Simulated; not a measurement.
Charge stability of a double quantum dot, constant-interaction model with a charge sensor: two steps of the calculation.

Capacitance matrix C = [[C1, -Cm], [-Cm, C2]], C1 = G1 + X1 + Cm + L1, C2 = G2 + X2 + Cm + L2. Gate charges n1 = (G1 V1 + X1 V2)/q, n2 = (X2 V1 + G2 V2)/q. The state (N1, N2) has U = (1/2) d^T E d with d = (N1 - n1, N2 - n2) and E = q^2 C^(-1). Leads at 0 V; no tunnel coupling, spin or level spacing. The sensor reads s1 <N1> + s2 <N2>.

Values chosen for this exercise: gate 1 to dot 1 G1 = 9.1 aF; gate 2 to dot 2 G2 = 15 aF; gate 2 to dot 1 X1 = 1.5 aF; gate 1 to dot 2 X2 = 2 aF; between the dots Cm = 28 aF; dot 1 to leads and ground L1 = 34 aF; dot 2 to leads and ground L2 = 56 aF; voltage of gate 1 V1 = 23.1 mV; voltage of gate 2 V2 = 1.2 mV.

Constants: q = 1.602176634e-19 C. Results are converted to the units shown.

Question 1. Charging energies and lever arms. E = q^2 C^(-1) holds EC1, EC2 on the diagonal and ECm off it; the lever arms are A = C^(-1) [[G1, X1], [X2, G2]] (row: dot, column: gate).

Find: C; E; lever arms; gate charges.

Answer 1.

C (aF):

|  | 1 | 2 |
|---|---|---|
| 1 | 72.6 | -28 |
| 2 | -28 | 101 |

E (meV):

|  | 1 | 2 |
|---|---|---|
| 1 | 2.4711 | 0.6850 |
| 2 | 0.6850 | 1.7762 |

lever arms (eV/V):

|  | 1 | 2 |
|---|---|---|
| 1 | 0.14890 | 0.08727 |
| 2 | 0.06108 | 0.17271 |

gate charges: n1 1.3233, n2 0.4007

ECm is 32.7 % of the geometric mean of EC1 and EC2.

Question 2. Triple points. The states (0,0), (1,0), (0,1) meet where E n = (EC1/2, EC2/2), and (1,1), (1,0), (0,1) where E n = (EC1/2 + ECm, EC2/2 + ECm); the gate voltages follow from n.

E (meV):

|  | 1 | 2 |
|---|---|---|
| 1 | 2.4710601 | 0.6850464 |
| 2 | 0.6850464 | 1.7762273 |

Give: gate charges; gate voltages; distance between the points.

Answer 2.

gate charges:

|  | n1 | n2 |
|---|---|---|
| electron point | 0.4047 | 0.3439 |
| hole point | 0.5953 | 0.6561 |

gate voltages (mV):

|  | V1 | V2 |
|---|---|---|
| electron point | 6.665 | 2.785 |
| hole point | 9.536 | 5.736 |

distance between the points = 4.117 mV

The line between the two points is the (1,0)-(0,1) transition, where an electron moves from dot to dot.

A small program, `OMP_NUM_THREADS=1 python calculate.py 2470001 2470002 out.jsonl`; Intel Xeon 2.30GHz, shared host, one thread, about 0.01 s.
